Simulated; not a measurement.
Worked calculation: MOS capacitor with interface traps: C-V stretch-out, conductance peak and subthreshold swing. Computed by a small Python program that keeps every step. Command: `OMP_NUM_THREADS=1 python calculate.py 3000420 3000421 out.jsonl mostraps walk`. One thread of a shared host (Intel(R) Xeon(R) Processor @ 2.30GHz), about 0.01 s of CPU time with the checks. Intermediate numbers are printed to about 6 digits and carried at full precision; extremes and crossings named in words are read from the listed rows.

Energies at the interface are counted from the valence band. psi > 0 means bending towards depletion, so the surface potential is -psi. Boltzmann statistics, full ionisation, no quantum confinement. Traps are neutral when filled up to E_n, with a sharp (zero-temperature) occupation.

Inputs (values chosen for the exercise, modelled on beta-Ga2O3, with an insulator like SiO2):
```
quantity                               value         unit
gap E_g                                 4.79           eV
electron mass m_e                      0.291          m_0
valleys M_c                                1            -
hole mass m_h                           3.05          m_0
dielectric constant eps_s               10.3            -
doping N                             1.9e+15        cm^-3
insulator constant eps_ox               3.76            -
insulator thickness t_ox                  12           nm
work-function difference phi_ms        -0.61            V
fixed charge N_f                    -2.7e+11        cm^-2
trap density D_0                     4.1e+11  cm^-2 eV^-1
neutrality level E_n                    1.77           eV
capture cross-section sigma            2e-17         cm^2
band bending towards depletion psi      0.55            V
temperature T                            300            K
```

Substrate: n-type. Trap spectrum: flat.

Constants: m_0 = 9.1093837015e-31 kg; k_B = 1.380649e-23 J/K; h = 6.62607015e-34 J s; k_B = 8.617333262e-05 eV/K; eps_0 = 8.8541878128e-12 F/m; e = 1.602176634e-19 C.

## Substrate and insulator

N_c = 2 M_c (2 pi m_e k_B T/h^2)^(3/2) and N_v = 2 (2 pi m_h k_B T/h^2)^(3/2), masses in units of m_0. n_i = sqrt(N_c N_v) exp(-E_g/2 k_B T); E_F = E_g - k_B T ln(N_c/N); phi_B = (k_B T/e) ln(N/n_i); L_D = sqrt(eps_s eps_0 k_B T/(e^2 N)); C_ox = eps_ox eps_0/t_ox.

k_B T = 0.0258520 eV

n_i = 1.33810e-21 cm^-3

bulk E_F = 4.59257 eV

phi_B = 2.15202 V

Debye length L_D = 88.0051 nm

C_ox = 0.277431 microF/cm^2

effective density of states of the majority band = 3.93923e+18 cm^-3

## Charges at the given band bending

With u = psi/k_B T and r = (n_i/N)^2: F = sqrt(exp(-u) + u - 1 + r (exp(u) - u - 1)); Q_s = +sign(u) sqrt(2) eps_s eps_0 (k_B T/e) F/L_D; C_s = (eps_s eps_0/(sqrt(2) L_D)) |1 - exp(-u) + r (exp(u) - 1)|/F; at high frequency, below strong inversion, the terms in r are dropped. D(E) = D_0. E_F at the interface is E_s = E_F - psi; Q_it = -e int from E_n to E_s of D(E) dE; C_it = e D(E_s) (per volt); V_G = phi_ms - psi - (Q_s + Q_it + e N_f)/C_ox.

E_s = 4.04257 eV

Q_s = 0.0170595 microC/cm^2

C_s = 0.0162736 microF/cm^2

C_s at high frequency = 0.0162736 microF/cm^2

D(E_s) = 4.10e+11 cm^-2 eV^-1

Q_it = -0.149283 microC/cm^2

C_it = 0.0656892 microF/cm^2

gate voltage V_G = -0.527473 V

The traps hold negative charge because E_s lies above E_n. Caution: traps deeper than about 24 k_B T and minority carriers reach equilibrium slowly or not at all, so the charges here are limits for very slow sweeps.

## Capacitances, high-low extraction and swing

C_LF = [1/C_ox + 1/(C_s + C_it)]^-1; C_HF = [1/C_ox + 1/C_s(HF)]^-1; high-low estimate D = [(1/C_LF - 1/C_ox)^-1 - (1/C_HF - 1/C_ox)^-1]/e; stretch-out |dV_G/d psi| = 1 + (C_s + C_it)/C_ox; swing factor at this bending (the subthreshold swing when psi lies between phi_B and 2 phi_B) S = ln(10) (k_B T/e)(1 + (C_s(HF) + C_it)/C_ox).

C_LF = 0.0632705 microF/cm^2

C_HF = 0.0153719 microF/cm^2

high-low estimate of D = 4.10e+11 cm^-2 eV^-1

stretch-out = 1.29543

swing factor S = 77.1126 mV/decade

The traps add 14.09 mV/decade to the swing, whose thermal limit is 59.5; psi is below phi_B, so S is not yet the subthreshold swing of a transistor.

## Conductance peak

v = sqrt(3 k_B T/m) with the majority mass; surface density n_s = N exp(-psi/k_B T); tau = 1/(sigma v n_s); for a continuum of levels G_p/omega = C_it ln(1 + omega^2 tau^2)/(2 omega tau), which peaks at omega tau = 1.98, the frequency 1.98/(2 pi tau); potential fluctuations are left out.

v = 2.16507e+07 cm/s

n_s = 1.09436e+06 cm^-3

trap time constant = 2110.27 s

peak frequency = 1.49330e-04 Hz

peak of G_p/omega = 0.0264315 microF/cm^2

The peak lies below 100 Hz: these traps are too slow for the usual window and need a higher temperature.

## The C-V curve with and without traps

C/C_ox = 1/(1 + C_ox/(C_s + C_it)) at low frequency; without traps C_it = Q_it = 0; the high-frequency column uses C_s(HF) alone.

Along the curve:
```
psi (V)  E_s (eV)   V_G (V)  V_G, no traps (V)  C_LF/C_ox  C_LF/C_ox, no traps  C_HF/C_ox  D (cm^-2 eV^-1)
-0.0646   4.65717   0.33435           -0.34926   0.553296             0.500460   0.500460         4.10e+11
0.0129    4.57967   0.19384           -0.47142   0.357029             0.241565   0.241565         4.10e+11
0.2400    4.35257  -0.12189           -0.73338   0.247292             0.084048   0.084048         4.10e+11
0.4670    4.12557  -0.41974           -0.97749   0.231192             0.060096   0.060096         4.10e+11
0.6930    3.89957  -0.71221           -1.21645   0.224066             0.049423   0.049423         4.10e+11
0.9200    3.67257  -1.00390           -1.45439   0.219779             0.042980   0.042980         4.10e+11
1.1500    3.44257  -1.29810           -1.69413   0.216811             0.038511   0.038511         4.10e+11
1.3700    3.22257  -1.57861           -1.92254   0.214705             0.035335   0.035335         4.10e+11
1.6000    2.99257  -1.87116           -2.16064   0.212985             0.032740   0.032740         4.10e+11
```

The same range of bending takes 2.206 V with traps and 1.811 V without: a stretch-out of 21.8 %. The minimum of C_LF/C_ox among these rows rises from 0.033 to 0.213. Fixed charge shifts both curves rigidly by +0.156 V, while the shift from trap charge keeps one sign here and varies with the bending. Caution: with a gap of more than 50 k_B T deep traps and minority carriers reach equilibrium slowly or not at all, so this curve is a limit for very slow sweeps.

Checks made by the program: C_s against a finite difference of Q_s (relative difference below 1e-10); C_it against a finite difference of Q_it (relative difference below 1e-10).
